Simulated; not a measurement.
Inside a calculation. Model: p-channel MOS with a buried SiGe layer: buried and surface channels.

Numbers from a small program (`OMP_NUM_THREADS=1 python calculate.py 2042112 2042113 out.jsonl`; about 0.02 s on one thread of a shared Intel Xeon 2.30GHz). Printed values are rounded.

Gate, insulator, undoped silicon cap (tc), undoped SiGe layer (tw), n-type body with full ionisation. One permittivity for all semiconductor layers. u is the upward band bending at the top of the SiGe layer, where the buried holes p2 sit as a sheet; the surface holes p1 sit at the insulator. Each sheet is one two-dimensional band: p = D Vt ln(1 + exp(eta)), D = m m0 q/(pi hbar^2). E0 = Eg - Vt ln(Nc/Nd) is the height of the Fermi level above the valence edge in the neutral body. Cox = eps0 eox/tox.

Inputs (values chosen for the exercise); band and dielectric values close to those of silicon: temperature T = 200 K; band gap Eg = 1.11 eV; relative permittivity eps_r = 11.7; conduction-band density of states at T Nc = 1.52e19 cm^-3; relative permittivity of the gate insulator (close to silicon dioxide) eox = 3.9; insulator thickness tox = 1.5 nm; donor density of the body below the channel Nd = 7.9e16 cm^-3; flat-band voltage Vfb = 0.18 V; germanium fraction of the buried layer x = 0.29; valence-band offset per unit of x kv = 0.76 eV; silicon cap thickness tc = 4.6 nm; thickness of the SiGe layer tw = 10.9 nm; density-of-states mass of holes at the surface m1 = 0.48 m0; density-of-states mass of holes in the SiGe m2 = 0.35 m0; hole mobility at the surface u1 = 87 cm^2/(V s); hole mobility in the SiGe u2 = 150 cm^2/(V s); quantisation energy, taken equal in both channels Eq = 0.03 eV; gate voltage Vg = -1.17 V.

Constants: q = 1.602176634e-19 C, kB = 1.380649e-23 J/K, hbar = 1.054571817e-34 J s, m0 = 9.1093837015e-31 kg, Vt = kB T/q, eps0 = 8.8541878128e-14 F/cm where lengths are in cm. Results are converted to the units shown.

Range of the model: Fixed quantisation energies and sheet charges are rough: real levels rise with the field, and thin caps let the two channels merge.

## Starting value

u = 0.81 V.

u at the start = 0.81 V

## Iteration 1: new u

Depletion below the SiGe: u - Vt = q Nd W^2/(2 eps0 eps_r) + q Nd W tw/(eps0 eps_r); N_dep = Nd W; eta2 = (u + kv x - Eq - E0)/Vt; us = u + q (N_dep + p2) tc/(eps0 eps_r); eta1 = (us - Eq - E0)/Vt; Vg = Vfb - us - q (N_dep + p1 + p2)/Cox. Newton step u(new) = u - (Vg(u) - Vg)/s, s = dVg/du by central differences over 1e-6 V.

W = 103.5366 nm
N_dep = 8.179391e11 cm^-2
p2 = 7.242367e11 cm^-2
us = 0.9197154 V
p1 = 1.869443e9 cm^-2
Vg(u) = -0.8471758 V
s = -6.247143
u after iteration 1 = 0.8616755 V

## Iteration 2: new u

As before.

W = 107.1746 nm
N_dep = 8.466796e11 cm^-2
p2 = 5.135963e12 cm^-2
us = 1.287300 V
p1 = 4.771114e13 cm^-2
Vg(u) = -4.844207 V
s = -159.7176
u after iteration 2 = 0.8386711 V

## Iteration 3: new u

As before.

W = 105.5691 nm
N_dep = 8.339961e11 cm^-2
p2 = 2.555917e12 cm^-2
us = 1.079841 V
p1 = 6.657238e12 cm^-2
Vg(u) = -1.599089 V
s = -105.6235
u after iteration 3 = 0.8346087 V

## Course of the iteration

Stop when the step is below 1e-10 V, or after 40 iterations.

Course of the iteration:

| iteration | u before the step (V) | step (V) |
|---|---|---|
| 1 | 0.81 | 0.0517 |
| 2 | 0.8616755 | -0.0230 |
| 3 | 0.8386711 | -4.06e-3 |
| 4 | 0.8346087 | -1.28e-3 |
| 5 | 0.8333320 | -1.84e-4 |
| 6 | 0.8331476 | -3.61e-6 |
| 7 | 0.8331440 | -1.36e-9 |
| 8 | 0.8331440 | < 1e-14 |

Converged in 8 iterations.

## Hole sheets and mean mobility

converged u = 0.8331440 V

Depletion below the SiGe: u - Vt = q Nd W^2/(2 eps0 eps_r) + q Nd W tw/(eps0 eps_r); N_dep = Nd W; eta2 = (u + kv x - Eq - E0)/Vt; us = u + q (N_dep + p2) tc/(eps0 eps_r); eta1 = (us - Eq - E0)/Vt; Vg = Vfb - us - q (N_dep + p1 + p2)/Cox. Share p2/(p1 + p2); mean mobility (u1 p1 + u2 p2)/(p1 + p2); field in the cap q (N_dep + p2)/(eps0 eps_r).

p2 = 2.071596e12 cm^-2
p1 = 1.556911e12 cm^-2
share in the SiGe = 57.09224 %
mean mobility = 122.9681 cm^2/(V s)
field in the cap = 0.4489013 MV/cm
drop across the cap = 0.2064946 V

The drop across the cap is 0.937 of the offset kv x = 0.220 eV, so the surface is the shallower well for holes.
